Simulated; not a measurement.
Changing the anneal temperature T: interdiffusion of a quantum well during annealing: blurred potential and shift of the confined levels. Computed by a small Python program. Command: `OMP_NUM_THREADS=1 python calculate.py 3016775 3016776 out.jsonl qwi sweep`. One thread of a shared host (Intel(R) Xeon(R) Processor @ 2.30GHz), about 0.09 s of CPU time with the checks.

A square well of width w is blurred by Fick diffusion with a constant coefficient; band offsets are linear in composition, masses are uniform, and strain and excitons are ignored.

Inputs (values chosen for the exercise, modelled on InGaAs in InP): well width w = 8.6 nm; electron mass m_e = 0.0417 m_0; hole mass m_h = 0.404 m_0; conduction offset V_c = 0.26 eV; valence offset V_v = 0.42 eV; prefactor D0 = 33 cm^2/s; activation energy E = 3.26 eV; anneal time t = 170 s.

Constants: k_B = 8.617333262e-05 eV/K; hbar^2/(2 m_0) = 3.80998212 eV angstrom^2.

Method:
- D = D0 exp(-E/(k_B T)); L = sqrt(D t); share of well material at the centre erf(w/(4L)); 1 nm = 1e-7 cm.
- Temperatures in kelvin are T(C) + 273.15.
- With L = sqrt(D t) and the share at the centre erf(w/(4L)). After the anneal: V(z) = V {1 - (1/2)[erf((w/2 - z)/(2L)) + erf((w/2 + z)/(2L))]}, energies counted from the original well bottom. Finite differences on 3000 points over |z| < w/2 + 6L + 25 nm; shifts are taken against the same grid with cell-averaged square steps.
- Rise of the bottom = V (1 - share at the centre). Overlap = |<electron|hole>|^2.

One run for each value:
```
anneal temperature T (C)  blue shift of the transition (meV)  diffusion length L (nm)  share at the centre
590                                                    1.568                    0.228                1.000
610                                                    4.010                    0.374                1.000
630                                                    9.917                    0.601                1.000
650                                                   24.642                    0.946                0.999
670                                                   62.849                    1.460                0.963
710                                                  240.752                    3.303                0.643
730                                                  334.688                    4.847                0.470
750                                                  409.539                    7.007                0.336
```

Give the missing row, anneal temperature T (C) = 690.

Computed row:
```
anneal temperature T (C)  blue shift of the transition (meV)  diffusion length L (nm)  share at the centre
690                                                  140.460                    2.215                0.830
```

Interpolating between the two neighbouring rows (linearly) misses most in blue shift of the transition (meV), by 8.1 %. Over the rows, blue shift of the transition (meV) rises from 1.57 to 410; diffusion length L (nm) rises from 0.228 to 7.01; share at the centre falls from 1.00 to 0.336, flat over part of the range. The apparent activation energy of the shift is 3.08 eV between the first rows and 0.89 eV between the last, against E = 3.26 eV: only small shifts measure E directly.
